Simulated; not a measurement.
Inputs raised by 5 %, one at a time: low-temperature mobility of a two-dimensional electron gas with static screening. Computed by a small Python program. Command: `OMP_NUM_THREADS=1 python calculate.py 3031537 3031538 out.jsonl twodeg sens`. One thread of a shared host (Intel(R) Xeon(R) Processor @ 2.30GHz), about 0.05 s of CPU time with the checks.

One subband is filled, the gas is degenerate and scatters at the Fermi circle; one permittivity serves on both sides of the interface. All formulas are in SI units, masses times m_0. Piezoelectric and polar phonons are left out, and n_s is taken as set by a gate, independent of N_i.

Inputs (values chosen for the exercise, modelled on a ZnO heterojunction):

| quantity | value | unit |
|---|---|---|
| in-plane mass m | 0.308 | m_0 |
| mass across the layer m_z | 0.306 | m_0 |
| permittivity eps | 8.19 | - |
| valley degeneracy g_v | 1 | - |
| sheet density n_s | 1.1e+12 | 1/cm^2 |
| depletion charge N_d | 9.8e+10 | 1/cm^2 |
| roughness height Delta | 0.7 | nm |
| correlation length Lambda | 3.6 | nm |
| remote charge density N_i | 1.4e+11 | 1/cm^2 |
| distance d of the charges from the interface | 13 | nm |
| density rho | 5610 | kg/m^3 |
| sound velocity v_l | 6430 | m/s |
| deformation potential D_A | 7.6 | eV |
| temperature T | 60 | K |

Wave function: ideal sheet. Roughness spectrum: exponential.

Constants: m_0 = 9.1093837015e-31 kg; e = 1.602176634e-19 C; eps_0 = 8.8541878128e-12 F/m; hbar = 1.054571817e-34 J s; k_B = 1.380649e-23 J/K.

Method:
- k_F = sqrt(2 pi n_s/g_v); E_F = hbar^2 k_F^2/(2 m); q_TF = g_v m e^2/(2 pi eps eps_0 hbar^2); Fang-Howard parameter b = [12 m_z e^2 (N_d + 11 n_s/32)/(eps eps_0 hbar^2)]^(1/3), mean depth 3/b; effective field F = e (N_d + n_s/2)/(eps eps_0).
- Form factors of a sheet of zero thickness: G(q) = 1, P(q) = exp(-q d). Dielectric function eps(q) = 1 + q_TF G(q)/q, with q = 2 k_F sin(theta/2).
- Roughness: <|U|^2> = (e F)^2 S(q), S = pi Delta^2 Lambda^2/(1 + q^2 Lambda^2/2)^(3/2).
- 1/tau_t = (m/(pi hbar^3)) int_0^pi (1 - cos theta) <|U|^2>/eps(q)^2 dtheta; the quantum rate 1/tau_q drops the factor (1 - cos theta); 200 Gauss-Legendre points in s with theta = pi s^2, s from 0 to 1; mu = e tau_t/m.
- Remote charges: <|U|^2> = N_i [e^2 P(q)/(2 eps eps_0 q)]^2.
- Unscreened deformation potential in equipartition: 1/tau = m D_A^2 k_B T I/(rho v_l^2 hbar^3), I = int |psi|^4 dz = 3 b/16 for the Fang-Howard function (used for both wave-function options); mu = e tau/m. Bloch-Grueneisen temperature T_BG = 2 hbar v_l k_F/k_B.
- At the Fermi circle the rates add, so 1/mu is the sum; sheet resistance 1/(n_s e mu); mean free path hbar k_F mu/e; the quantum time adds the rates 1/tau_q, with the isotropic acoustic rate e/(m mu).

Runs:

| input moved | from | to | roughness mobility (cm^2/(V s)) | remote-charge mobility (cm^2/(V s)) | Dingle ratio tau_t/tau_q | sheet resistance (ohm) |
|---|---|---|---|---|---|---|
| base run | - | - | 14485 | 1.2409e+06 | 1.2625 | 584.48 |
| in-plane mass m (m_0) | 0.308 | 0.3234 | 14156 | 1.2324e+06 | 1.2471 | 612.90 |
| sheet density n_s (1/cm^2) | 1.1e+12 | 1.155e+12 | 13388 | 1.3376e+06 | 1.2340 | 589.25 |
| roughness height Delta (nm) | 0.7 | 0.735 | 13138 | 1.2409e+06 | 1.2339 | 624.63 |
| correlation length Lambda (nm) | 3.6 | 3.78 | 14282 | 1.2409e+06 | 1.2647 | 590.04 |
| distance d of the charges from the interface (nm) | 13 | 13.65 | 14485 | 1.4317e+06 | 1.2458 | 583.87 |
| deformation potential D_A (eV) | 7.6 | 7.98 | 14485 | 1.2409e+06 | 1.2541 | 603.77 |
| temperature T (K) | 60 | 63 | 14485 | 1.2409e+06 | 1.2583 | 593.89 |

Exponents ln(y'/y) / ln(x'/x):

| input | roughness mobility | remote-charge mobility | Dingle ratio tau_t/tau_q | sheet resistance |
|---|---|---|---|---|
| in-plane mass m | -0.471 | -0.141 | -0.251 | 0.973 |
| sheet density n_s | -1.615 | 1.537 | -0.468 | 0.167 |
| roughness height Delta | -2.000 | 0.000 | -0.470 | 1.362 |
| correlation length Lambda | -0.289 | 0.000 | 0.036 | 0.194 |
| distance d of the charges from the interface | 0.000 | 2.932 | -0.273 | -0.021 |
| deformation potential D_A | 0.000 | 0.000 | -0.137 | 0.665 |
| temperature T | 0.000 | 0.000 | -0.068 | 0.327 |

To which inputs is each result most sensitive?

Among the inputs moved here: roughness mobility answers most in size to roughness height Delta (exponent -2.000), next to sheet density n_s (-1.615); its exponent is below 0.0005 for distance d of the charges from the interface, deformation potential D_A, temperature T. Its exponent -2.000 in roughness height Delta: the matrix element is e F Delta. Remote-charge mobility answers most in size to distance d of the charges from the interface (exponent +2.932), next to sheet density n_s (+1.537); its exponent is below 0.0005 for roughness height Delta, correlation length Lambda, deformation potential D_A, temperature T. Its exponent +1.537 in sheet density n_s: the k_F^3 law of remote charges. Its exponent +2.932 in distance d of the charges from the interface: the d^3 law of a wide spacer. Dingle ratio tau_t/tau_q answers most in size to roughness height Delta (exponent -0.470), and about equally to sheet density n_s (-0.468). Sheet resistance answers most in size to roughness height Delta (exponent +1.362), next to in-plane mass m (+0.973).

Caution (all rows): k_B T exceeds a quarter of E_F, so scattering at the Fermi circle alone and zero-temperature screening are rough.
